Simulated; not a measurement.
Heavy doping: band filling, gap narrowing, band tails and the effective intrinsic density: one step, computed by a small program.

An n-type crystal above its Mott density, with all dopants ionised: n = N_D - N_A, ionised centres N_I = N_D + N_A. Valleys are taken as spherical with mass m_e.

Question. Screening, narrowing and potential fluctuations. Screening: q^2 = (e/(eps eps_0)) dn/dE_F. Exchange lowers the conduction band by (1/pi) k_F e^2/(4 pi eps_0 eps) (T = 0 Hartree-Fock at k_F, taken as a rigid shift). Screening raises the valence band by (q/2) e^2/(4 pi eps_0 eps) (static Coulomb hole). The narrowing is the sum; electron correlation and carrier-ion shifts are left out. Root-mean-square potential of randomly placed ions: V_rms = (e^2/(4 pi eps_0 eps)) sqrt(2 pi N_I/q).

Inputs (values chosen for the exercise, modelled on 4H-SiC): valleys M_c = 3; dielectric constant eps = 9.98; donor density N_D = 1e+20 cm^-3; compensation ratio N_A/N_D = 0.1; temperature T = 77 K.

Conduction band: parabolic.

n = 9.00e+19 cm^-3

dn/dE_F = 1.443294e+21 cm^-3/eV

Constants: e = 1.602176634e-19 C; eps_0 = 8.8541878128e-12 F/m; e^2/(4 pi eps_0) = 14.39964548 eV angstrom; k_B = 8.617333262e-05 eV/K.

Give: screening length 1/q; exchange term; Coulomb-hole term; gap narrowing; V_rms.

Answer.

screening length 1/q = 6.182 angstrom

exchange term = 44.15 meV

Coulomb-hole term = 116.7 meV

gap narrowing = 160.9 meV

V_rms = 94.31 meV

Caution: V_rms exceeds both E_F and k_B T, so band tails reshape the edge. Caution: the screening length is well below a*, where static Thomas-Fermi screening overstates the Coulomb hole.

The run behind this took 0.01 s of wall time on one thread of Intel Xeon at 2.3 GHz. The host was shared with other jobs.
